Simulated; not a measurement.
Comparisons within one model: k.p theory built from an empirical-pseudopotential calculation at Gamma. A value that a table varies takes the place of the one given here.

Empirical pseudopotential on the fcc lattice, atoms at +/- tau, tau = a (1,1,1)/8, no spin-orbit coupling. H(G,G') = c (2 pi/a)^2 |k + G|^2 delta + VS(q) cos(q.tau) + i VA(q) sin(q.tau), q = G - G', c = hbar^2/2m0; k and G in units of 2 pi/a; VS at |q|^2 = 3, 8, 11 and VA at 3, 4, 11, in rydberg, zero elsewhere. The basis is fixed: all 59 G with |G|^2 up to Gcut. Energies are counted from the fourth level at Gamma.

k.p in the lowest n states at Gamma: H_nm = (E_n + c k^2) delta + 2 c k.<n|G|m>, k in 1/angstrom; with all states of the basis it is exact.

Empirical pseudopotential on the fcc lattice, atoms at +/- tau, tau = a (1,1,1)/8, no spin-orbit coupling. H(G,G') = c (2 pi/a)^2 |k + G|^2 delta + VS(q) cos(q.tau) + i VA(q) sin(q.tau), q = G - G', c = hbar^2/2m0; k and G in units of 2 pi/a; VS at |q|^2 = 3, 8, 11 and VA at 3, 4, 11, in rydberg, zero elsewhere. The basis holds all G with |G|^2 up to a cut-off. Energies are counted from the fourth level at Gamma.

For a multiplet A of d_A states, W(B) = (4 c/(3 d_A)) sum over n in A, m in B and i = x, y, z of |<n|G_i|m>|^2 (G in 1/angstrom, <n|G_i|m> = sum_G c_n(G)* G_i c_m(G)); the mean inverse mass of A is 1 + sum_B W(B)/(E_A - E_B). Multiplets with W = 0 are left out.

Valence parameters: D(u) = c + 4 c^2 sum_m <n|u.G|m><m|u.G|n'>/(0 - E_m) on the valence triplet, in units of c, has eigenvalues L, M, M along [100] and (L + 2M + 2N)/3, (L + 2M - N)/3 twice along [111]; g1 = -(L + 2M)/3, g2 = -(L - M)/6, g3 = -N/6.

Constants: hbar^2/2m0 = 3.80998211 eV angstrom^2; Ry = 13.60569312 eV.

Inputs chosen for the exercise (near those of InP; shifted at random, so the results belong to these values and not to a real crystal):
```
symbol  value                  unit        meaning
a       5.862                  angstrom    lattice constant
VS      (-0.23, 0.011, 0.059)  Ry          symmetric form factors
VA      (0.07, 0.05, 0.008)    Ry          antisymmetric form factors
Gcut    12                     (2 pi/a)^2  largest |G|^2 of the fixed basis
VS3     -0.23                  Ry
VS8     0.011                  Ry
VS11    0.059                  Ry
VA3     0.07                   Ry
VA4     0.05                   Ry
VA11    0.008                  Ry
```

## How many bands a k.p model needs: band 5 from Gamma to K

Band 5 (counted from below) at k = f (0.75, 0.75, 0) 2 pi/a; n ends on whole multiplets.

Energies (eV):
```
f      n = 8  n = 15  n = 27  n = 59 (exact)
0.000  1.617   1.617   1.617           1.617
0.125  2.203   2.192   2.191           2.191
0.250  2.996   2.923   2.916           2.915
0.375  3.656   3.422   3.406           3.403
0.500  4.319   3.711   3.689           3.682
0.625  5.073   3.724   3.702           3.687
0.750  5.954   3.489   3.470           3.441
0.875  6.976   3.168   3.149           3.103
1.000  8.144   2.881   2.859           2.790
```

With n = 8 the band stays within 0.05 eV of the exact one up to f = 0.125 (error at K: +5.354 eV). With n = 15 the band stays within 0.05 eV of the exact one up to f = 0.750 (error at K: +0.091 eV). With n = 27 the band stays within 0.05 eV of the exact one up to f = 0.875 (error at K: +0.069 eV). A smaller basis can only raise a level. The exact band has its minimum on these points at f = 0.000; n = 8 puts it at f = 0.000.

## Convergence with the plane-wave basis

E_s is the lowest empty singlet, Ep its W to the valence triplet, m its mass.

Results:
```
cut-off  plane waves  E_s (eV)  Ep (eV)  m (m0)    g1    g2    g3
8                 27     1.552    16.40  0.0869  4.89  1.46  2.10
11                51     1.575    16.76  0.0863  4.90  1.56  2.05
12                59     1.617    16.77  0.0884  4.88  1.48  2.03
16                65     1.615    16.79  0.0882  4.90  1.49  2.04
19                89     1.615    16.78  0.0882  4.90  1.49  2.03
20               113     1.619    16.77  0.0885  4.89  1.48  2.03
24               137     1.620    16.77  0.0886  4.88  1.48  2.03
```

Against the last row, E_s errs most, by -0.068 eV, at cut-off 8, and by -0.001 eV in the last row but one. Ep varies by 2.3 % over the table and m by 2.6 %: the mass, near E_s/Ep, inherits the errors of both. Local form factors fix the converged values only roughly. The gap is a difference of two levels, so it need not converge steadily, and here it does not.

## What each form factor does (empirical-pseudopotential levels)

Lowest empty singlet and triplet at Gamma and the valence width there (fixed basis); lowest empty level at X = (1,0,0) and L = (1/2,1/2,1/2) from the valence top, these levels and that top with all |k + G|^2 up to 21. Singlet and triplet count orbital degeneracy. VS3 is VS at |q|^2 = 3, and so on. The row for a keeps the form factors fixed, so it is no model of a real expansion, which changes them too. Each row changes one parameter from the base and keeps the others.

Results:
```
case                singlet (eV)  triplet (eV)  X (eV)  L (eV)  width (eV)
base                       1.617         4.517   2.239   1.985      11.284
a = 5.921 angstrom         1.659         4.539   2.363   2.066      11.042
VS3 = -0.22 Ry             1.629         4.385   1.986   1.878      11.290
VS8 = 0.021 Ry             2.055         4.430   2.257   2.178      11.140
VS11 = 0.069 Ry            2.114         4.686   2.486   2.312      11.080
VA3 = 0.08 Ry              1.721         4.634   2.440   2.079      11.321
VA4 = 0.06 Ry              1.646         4.706   2.239   2.155      11.326
VA11 = 0.018 Ry            1.384         4.511   2.113   1.907      11.379
```

The largest shifts from the base row, up to three for each result and ties (the steps differ in size, so this ranks the rows, not the parameters). singlet (eV): VS11 +0.497, VS8 +0.438, VA11 -0.233. triplet (eV): VA4 +0.190, VS11 +0.169, VS3 -0.132. X (eV): VS3 -0.253, VS11 +0.247, VA3 +0.201; unchanged at the printed digits by VA4. L (eV): VS11 +0.326, VS8 +0.192, VA4 +0.170. width (eV): a -0.243, VS11 -0.205, VS8 -0.144.

(a small program, `OMP_NUM_THREADS=1 python calculate.py 1080751 1080752 out.jsonl`, Intel(R) Xeon(R) Processor @ 2.30GHz, 1 thread, shared host, about 0.3 s.)
